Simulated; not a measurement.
Worked calculation: speciation in dilute and buffered hydrofluoric acid, oxide etch rate and bath loading. Computed by a small Python program that keeps every step. Command: `OMP_NUM_THREADS=1 python calculate.py 3121454 3121455 out.jsonl hfetch walk`. One thread of a shared host (Intel(R) Xeon(R) Processor @ 2.30GHz), about 0.01 s of CPU time with the checks. Intermediate numbers are printed to about 7 digits and carried at full precision; extremes and crossings named in words are read from the listed rows.

Concentrations stand for activities, NH4+ and Cl- are spectators, and water ionisation is neglected. H, F and HF2 denote the ions H+, F- and HF2-. The base temperature is 298 K.

Inputs (values chosen for the exercise, of the order of those for thermal oxide at room temperature):
```
quantity                            value            unit
HF added                            0.083           mol/L
NH4F added                              0           mol/L
HCl added                               0           mol/L
K1 = [H][F]/[HF]                 0.000746           mol/L
K2 = [HF2]/([HF][F])                 3.53           L/mol
K3 = [H2F2]/[HF]^2                      0           L/mol
rate constant of neutral HF k_a        14  nm L/(min mol)
rate constant of HF2 k_b               61  nm L/(min mol)
activation energy                    0.36              eV
temperature error                     1.4               K
oxide removed per wafer               1.5              nm
wafer diameter                         20              cm
bath volume                            20               L
wafers processed                      100               -
```

Constants: k_B = 8.617333262e-05 eV/K.

## One trial

Fluoride balance: [HF] + [F] + 2 [HF2] + 2 [H2F2] = HF added + NH4F added. Acid balance: [H] + [HF] + [HF2] + 2 [H2F2] = HF added + HCl added. For a trial [H], [HF] = [H][F]/K1, and the fluoride balance is a quadratic in [F]. Take pH = 3. The residual is the left side of the acid balance less the right.

[F] = 0.03146061 mol/L

[HF] = 0.04217240 mol/L

[HF2] = 0.004683496 mol/L

[H2F2] = 0 mol/L

residual = -0.03514411 mol/L

The residual is negative, so the pH lies below 3.

## Bisection in pH

Ten halvings of the interval from -1 to 7; a positive residual moves the lower end up.

Steps:
```
step        low     high  trial pH  residual (mol/L)
1     -1.000000  7.00000  3.000000     -3.514411e-02
2     -1.000000  3.00000  1.000000      9.921082e-02
3      1.000000  3.00000  2.000000      2.978821e-03
4      2.000000  3.00000  2.500000     -1.465831e-02
5      2.000000  2.50000  2.250000     -5.820226e-03
6      2.000000  2.25000  2.125000     -1.508681e-03
7      2.000000  2.12500  2.062500      6.981114e-04
8      2.062500  2.12500  2.093750     -4.124971e-04
9      2.062500  2.09375  2.078125      1.407608e-04
10     2.078125  2.09375  2.085938     -1.363487e-04
```

## Equilibrium

The root is refined to 1e-13 in pH = -log10 [H].

pH = 2.082090

[F] = 0.006581199 mol/L

[HF] = 0.07302578 mol/L

[HF2] = 0.001696508 mol/L

[H2F2] = 0 mol/L

The largest share of the fluorine, 88 %, is in HF.

## Etch rate

Rate = k_a ([HF] + 2 [H2F2]) + k_b [HF2], an empirical two-term form. Time = oxide/rate; a temperature error changes the rate by exp((E_a/k_B)(1/298 - 1/(298 + error))) - 1.

etch rate = 1.125848 nm/min

share of HF2 in the rate = 9.191916 %

etch time = 79.93974 s

rate change from the temperature error = 6.774885 %

## Trading HF for NH4F at fixed fluoride

Total fluoride is held at HF + NH4F added, without HCl; x is the share added as HF.

Against x:
```
x           pH  [F] (mol/L)  [HF] (mol/L)  [HF2] (mol/L)  rate (nm/min)
0.05  4.510122   0.07799167    0.00322988    0.000889221       0.099461
0.15  3.963840   0.06826229    0.00994493    0.002396389       0.285409
0.30  3.548067   0.05441640    0.02065021    0.003966696       0.531071
0.40  3.337173   0.04571116    0.02819101    0.004548913       0.672158
0.50  3.144225   0.03745498    0.03602014    0.004762441       0.794791
0.60  2.955671   0.02968853    0.04407360    0.004618936       0.898786
0.75  2.659062   0.01914132    0.05625633    0.003801176       1.019460
0.90  2.321870   0.01055390    0.06742242    0.002511840       1.097136
1.00  2.082090   0.00658120    0.07302578    0.001696508       1.125848
```

[HF2] is largest at x = 0.5 and the rate at x = 1 among these rows; HF2 needs both HF and F.

## Bath loading

Loading: SiO2 + 6 HF -> 2 H + SiF6(2-) + 2 H2O. With y mol/L of oxide dissolved, 6 y of fluoride is bound and 4 y of acid is used up: the balances use fluoride - 6 y and acid - 4 y. y = wafers x area x thickness x 0.03745 mol/cm^3/volume, one face of each wafer.

oxide dissolved y = 0.008823948 mmol/L

pH after loading = 2.081765

rate after loading = 1.125123 nm/min

change of the rate = -0.06435668 %

Checks made by the program: charge balance [H] + [NH4] = [F] + [HF2] + [Cl] (relative difference below 1e-10).
